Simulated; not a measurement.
Monte Carlo simulation of one carrier in a uniform electric field: one step, computed by a small program.

The force e F acts along +z. Flights end at the constant total rate Gamma; the part of Gamma that the real rates do not fill is self-scattering, which leaves k unchanged. One valley, no impurities and no intervalley scattering.

Problem. Scattering event 1. Parabolic band: E = hbar^2 k^2/(2 m), speed v = hbar k/m, states per spin, volume and energy g(E) = m k/(2 pi^2 hbar^2). Masses are multiplied by m_0 and all formulas are in SI units. Phonon occupation N_q = 1/(exp(hbar w/(k_B T)) - 1). Acoustic deformation potential (elastic, equipartition, absorption and emission together): 1/tau = 2 pi k_B T D_A^2 g(E)/(hbar rho v_l^2). Polar optical, unscreened: W = e^2 w (1/eps_inf - 1/eps_s) m (1 + 2 alpha E') ln|(k + k')/(k - k')| / (4 pi eps_0 hbar^2 k), times N_q for absorption (E' = E + hbar w) and N_q + 1 for emission (E' = E - hbar w > 0), with alpha = 0 for a parabolic band; mean cosine of the angle <cos> = (k^2 + k'^2)/(2 k k') - 1/ln|(k + k')/(k - k')|. Choice: with cumulative rates in the order acoustic, absorption, emission, the process is the first whose sum exceeds r2 Gamma; if none, self-scattering. Final state: E' = E, E + hbar w or E - hbar w gives k'. Isotropic processes: cos(theta) = 1 - 2 r3 from the z axis, phi = 2 pi r4, k' (sin theta cos phi, sin theta sin phi, cos theta). Polar processes: cos(b) = [1 + xi - (1 + 2 xi)^r3]/xi, xi = 2 k k'/(k - k')^2, b from the old direction n; new direction cos b n + sin b (cos phi e1 + sin phi e2), e1 = (z x n)/|z x n|, e2 = n x e1. Use row 1 of the random numbers.

Inputs (values chosen for the exercise, modelled on GaN):
```
quantity                             value    unit
effective mass m                     0.197     m_0
static permittivity eps_s              9.7       -
high-frequency permittivity eps_inf    5.3       -
density rho                           6150  kg/m^3
sound velocity v_l                    8100     m/s
acoustic deformation potential D_A     8.2      eV
optical phonon energy hbar w          92.1     meV
lattice temperature T                   77       K
```

Crystal: polar. Band: parabolic.

k at the end of the flight (1/nm): 0.0820000  -0.0081000  0.2401471

Random numbers (0.02 to 0.98, from up to 60 sets tried for early real events), one row a flight:
```
       r1      r2      r3      r4
1  0.8724  0.1612  0.6491  0.7917
2  0.3591  0.9505  0.1920  0.1366
3  0.7917  0.4240  0.5226  0.2272
4  0.6076  0.6068  0.8275  0.1998
5  0.0332  0.7019  0.5113  0.3443
6  0.0338  0.5092  0.7477  0.5274
7  0.9460  0.4705  0.4784  0.0968
```

Gamma = 90.20495 1e12/s

Constants: hbar = 1.054571817e-34 J s; m_0 = 9.1093837015e-31 kg; e = 1.602176634e-19 C; k_B = 1.380649e-23 J/K; hbar = 6.582119569e-16 eV s; eps_0 = 8.8541878128e-12 F/m; k_B = 8.617333262e-05 eV/K.

Give: cumulative rates; r2 Gamma; process chosen; k after event 1, the start of the next flight.

Solution.

cumulative rates (1e12/s): acoustic 0.056234, absorption 0.056353, emission 0.056353

r2 Gamma = 14.541 1e12/s

Process chosen: self-scattering

k after event 1, the start of the next flight (1/nm): 0.08200  -0.00810  0.24015

Time and hardware: the run behind this needed 2.5 s on one thread of Intel Xeon at 2.3 GHz. The host was shared with other jobs.
